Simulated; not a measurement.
# Interface traps by the conductance method, one level: effects of single changes

MOS capacitor on an n-type substrate; psi is the band bending, negative in depletion; only majority carriers are counted. The traps exchange electrons with the conduction band; their admittance lies in parallel with Cd, and that pair in series with Cox and Rs. w = 2 pi f.

Values chosen for this exercise; band and dielectric values close to those of silicon:
```
symbol    value      unit                               meaning
T           300         K                           temperature
eps_r      11.6                           relative permittivity
Nd       1.4e16     cm^-3                         donor density
EOT         3.9        nm            equivalent oxide thickness
ps       -0.319         V                      band bending psi
sn      9.7e-17      cm^2   capture cross-section for electrons
vth       2.3e7      cm/s                      thermal velocity
Nt         2e11     cm^-2                  density of the level
Rs        0.061  ohm cm^2          series resistance times area
ft         0.49            occupation of the level at this bias
```

Constants: q = 1.602176634e-19 C, kB = 1.380649e-23 J/K, Vt = kB T/q, eps0 = 8.8541878128e-14 F/cm where lengths are in cm. Results are converted to the units shown.

Each table varies one quantity; the others keep the values above.

## Sensitivity to the trap density

At the peak frequency, f = 44.390 Hz. Cox = 3.9 eps0/EOT, LD = sqrt(eps0 eps_r Vt/(q Nd)), u = psi/Vt, Cd = (eps0 eps_r/(sqrt(2) LD)) |exp(u) - 1|/sqrt(exp(u) - u - 1); ns = Nd exp(u); tau = ft/(sn vth ns), Cit = q Nt ft (1 - ft)/Vt. With x = w tau: Gp/w = Cit x/(1 + x^2), Cp = Cd + Cit/(1 + x^2). Z = Rs + 1/(i w Cox) + 1/(Gp + i w Cp); the bridge reads 1/Z = Gm + i w Cm. Ignoring Rs: Gp/w = w Cox^2 Gm/[Gm^2 + w^2 (Cox - Cm)^2].

Sensitivity to the trap density:
```
Nt (cm^-2),Cit/Cox,Gp/w (nF/cm^2),Cm (nF/cm^2),Gm/w (nF/cm^2)
7.3e9,0.01277,5.653,63.47,4.872
1.8e10,0.03149,13.94,70.69,11.80
4.5e10,0.07871,34.85,88.86,28.24
1.1e11,0.1924,85.18,131.8,62.12
2.8e11,0.4898,216.8,235.0,121.1
6.9e11,1.207,534.3,417.4,168.7
1.7e12,2.974,1316,626.7,150.4
4.2e12,7.347,3252,768.7,90.36
```

Read the table: what changes, and by how much?

Gp/w is proportional to Nt, while the reading Gm/w goes from 4.87 through a maximum of 169 (at Nt = 6.9e11 among the rows listed) to 90.4 nF/cm^2, as Nt^(0.98) between the first two rows and Nt^(-0.56) between the last two. Once Cit exceeds Cox the oxide limits the signal, and the extraction rests on the small difference Cox - Cm.

## Admittance against frequency

Same model as above.

Result of one run:
```
f (Hz),x,Gp/w (nF/cm^2),Cp (nF/cm^2),Cm (nF/cm^2),Gm/w (nF/cm^2),extracted Gp/w (nF/cm^2)
330,7.4341,40.926,68.190,64.825,35.218,40.926
```

What becomes of these results when the signal frequency f is changed from 330 to 3.1 Hz, all else the same?

Result of the changed run:
```
f (Hz),x,Gp/w (nF/cm^2),Cp (nF/cm^2),Cm (nF/cm^2),Gm/w (nF/cm^2),extracted Gp/w (nF/cm^2)
3.1,0.069835,21.527,370.93,261.60,10.689,21.527
```

The whole series:
```
f (Hz),x,Gp/w (nF/cm^2),Cp (nF/cm^2),Cm (nF/cm^2),Gm/w (nF/cm^2),extracted Gp/w (nF/cm^2)
1.4,0.031538,9.7594,372.13,262.05,4.8378,9.7594
3.1,0.069835,21.527,370.93,261.60,10.689,21.527
6.7,0.15093,45.711,365.54,259.56,22.869,45.711
15,0.33791,93.942,340.69,249.76,48.703,93.942
32,0.72088,146.94,266.51,215.75,85.421,146.94
70,1.5769,140.09,151.52,142.93,100.31,140.09
150,3.3791,84.285,87.628,85.736,69.268,84.285
330,7.4341,40.926,68.190,64.825,35.218,40.926
730,16.445,18.766,63.826,59.856,16.322,18.767
1600,36.044,8.5871,62.923,58.815,7.4868,8.5895
3500,78.846,3.9279,62.735,58.597,3.4299,3.9332
```

Gp/w goes from 9.76 through a maximum of 147 (at f = 32 Hz among the rows listed) to 3.93 nF/cm^2; the exact peak is 155 nF/cm^2 at 44.4 Hz. Cp falls from 372 towards Cd = 62.7 nF/cm^2 as the traps cease to follow. Among the rows the measured Gm/w is largest at 70 Hz, above the peak of Gp/w, because Cox in series shortens the time constant.

Numbers from a small program (`OMP_NUM_THREADS=1 python calculate.py 2030081 2030082 out.jsonl`; about 0.01 s on one thread of a shared Intel Xeon 2.30GHz).
